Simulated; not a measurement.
# Image-sensor pixel with a pinned photodiode, signal and noise: effects of single changes

A buried n layer between a heavily doped p+ surface layer and a p layer is emptied into a floating diffusion, read through a source follower with correlated double sampling (reset noise cancelled). One-dimensional abrupt junctions; no blooming, lag or crosstalk.

Parameters, values chosen for the exercise; material values close to those of silicon: temperature T = 273 K; band gap Eg = 1.11 eV; relative permittivity of the semiconductor eps_r = 11.5; conduction-band density of states at T Nc = 2.41e19 cm^-3; valence-band density of states at T Nv = 2.31e19 cm^-3; photodiode area A = 22 um^2; doping of the buried n layer Nn = 1.1e17 cm^-3; thickness of that layer a = 210 nm; doping of the p layer below Np = 1.1e16 cm^-3; built-in voltage Vb = 0.8 V; floating-diffusion capacitance Cf = 2.3 fF; usable swing of the floating diffusion dV = 0.9 V; source-follower gain As = 0.95; read noise at the output vn = 110 uV; absorption coefficient (light near 750 nm) al = 0.129 1/um; optical loss before the silicon Rf = 0.15; dead layer x1 = 0.15 um; depth of collection x2 = 3 um; generation lifetime tg = 0.016 s; depleted depth Wd = 1.5 um; diffusion dark flux per ni^2 Jd = 1.4e7 x 1e-20 cm^4/s; gain non-uniformity pr = 0.8 %; exposure ti = 1 ms; photons on the photodiode per exposure Ph = 400.

Constants: q = 1.602176634e-19 C, kB = 1.380649e-23 J/K, Vt = kB T/q, eps0 = 8.8541878128e-14 F/cm where lengths are in cm. Results are converted to the units shown.

Each table varies one quantity; the others keep the values above.

## Signal-to-noise ratio against light level

conversion gain CG = q As/Cf; read noise in electrons vn/CG. QE = (1 - Rf)[exp(-al x1) - exp(-al x2)]. ni = sqrt(Nc Nv) exp(-Eg/(2 Vt)), Eg in volts; dark rates ni Wd A/tg (generation) and Jd ni^2 A (diffusion). Signal S = QE Ph; variance = S + dark rate x ti + (vn/CG)^2 + (pr S)^2; SNR = 20 log10(S/noise). The slope is d ln(S/noise)/d ln S.

Results:

| Ph | S (electrons) | noise (electrons) | SNR (dB) | slope |
|---|---|---|---|---|
| 3.9 | 1.000 | 1.941 | -5.756 | 0.8672 |
| 41 | 10.52 | 3.645 | 9.202 | 0.6038 |
| 130 | 33.34 | 6.015 | 14.88 | 0.5372 |
| 430 | 110.3 | 10.67 | 20.29 | 0.5087 |
| 1400 | 359.1 | 19.24 | 25.42 | 0.4926 |
| 4500 | 1154 | 35.24 | 30.30 | 0.4668 |
| 15000 | 3847 | 69.26 | 34.89 | 0.4016 |
| 48000 | 1.231e4 | 148.4 | 38.38 | 0.2797 |

Estimate the missing row, Ph = 13.

Computed row:

| Ph | S (electrons) | noise (electrons) | SNR (dB) | slope |
|---|---|---|---|---|
| 13 | 3.334 | 2.470 | 2.606 | 0.7266 |

With this row back in the table: The SNR rises from -5.76 to 38.4 dB, and the slope falls from 0.867 to 0.280: 1 where read and dark noise rule, 1/2 for photon shot noise, 0 at the ceiling 1/pr = 41.9 dB. Shot noise equals the noise floor at S = 2.77 electrons and the non-uniformity at S = 15600.

## Effect of the floating-diffusion capacitance

With k = 1 + Nn/Np, the two depletion regions meet at depth x = a sqrt(k)/(1 + sqrt(k)) from the p+ side; pinning voltage Vp = q Nn x^2/(2 eps0 eps_r) - Vb. Electrons in the diode at zero bias: Nn A [a - x0 (1 + 1/sqrt(k))], x0 = sqrt(2 eps0 eps_r Vb/(q Nn)). Floating-diffusion limit Cf dV/q; full well FW is the smaller of the two; conversion gain CG = q As/Cf; read noise in electrons vn/CG. Signal S = QE Ph; variance = S + dark rate x ti + (vn/CG)^2 + (pr S)^2; SNR = 20 log10(S/noise); dynamic range 20 log10(FW/noise at S = 0).

The same in every row: Vp (V) = 1.453; QE = 0.2565; dark rate (electrons/s) = 2.819.

Effect of the floating-diffusion capacitance:

| Cf (fF) | FW (electrons) | read noise (electrons) | SNR (dB) | dynamic range (dB) |
|---|---|---|---|---|
| 0.25 | 1404 | 0.1807 | 20.08 | 77.45 |
| 0.41 | 2303 | 0.2963 | 20.08 | 77.67 |
| 0.67 | 3764 | 0.4842 | 20.07 | 77.76 |
| 1.1 | 6179 | 0.7950 | 20.06 | 77.79 |
| 1.8 | 1.011e4 | 1.301 | 20.01 | 77.80 |
| 3 | 1.685e4 | 2.168 | 19.89 | 77.81 |
| 4.9 | 2.753e4 | 3.541 | 19.58 | 77.81 |
| 8 | 4.494e4 | 5.782 | 18.86 | 77.81 |

As Cf goes from 0.25 to 8 fF, the SNR falls from 20.1 to 18.9 dB and the dynamic range stays near 77.7 dB. FW rises from 1400 to 44900 electrons and the read noise rises from 0.181 to 5.78 electrons. While the floating diffusion limits FW both scale with Cf, so the dynamic range changes only through the dark shot noise, 0.053 electrons, which weighs less as the read noise grows; the diode takes over at Cf = 36.6 fF, beyond which only the noise grows.

## Effect of the thickness of that layer

Same model as above.

The same in every row: FW (electrons) = 12920; read noise (electrons) = 1.6622; QE = 0.25648; dark rate (electrons/s) = 2.8191; SNR (dB) = 19.968; dynamic range (dB) = 77.807.

Effect of the thickness of that layer:

| a (nm) | Vp (V) |
|---|---|
| 160 | 0.50789 |
| 180 | 0.85530 |
| 200 | 1.2436 |
| 220 | 1.6727 |
| 250 | 2.3931 |
| 280 | 3.2054 |
| 320 | 4.4316 |

What does the comparison show?

As a goes from 160 to 320 nm, the SNR stays at 20.0 dB and the dynamic range stays at 77.8 dB. Vp rises from 0.508 to 4.43 V and FW stays at 12900 electrons. For a = 250, 280, 320 Vp passes 2 V, too high to empty the diode fully into a floating diffusion at usual supplies.

Numbers from a small program (`OMP_NUM_THREADS=1 python calculate.py 2630107 2630108 out.jsonl`; about 0.01 s on one thread of a shared Intel Xeon 2.30GHz).
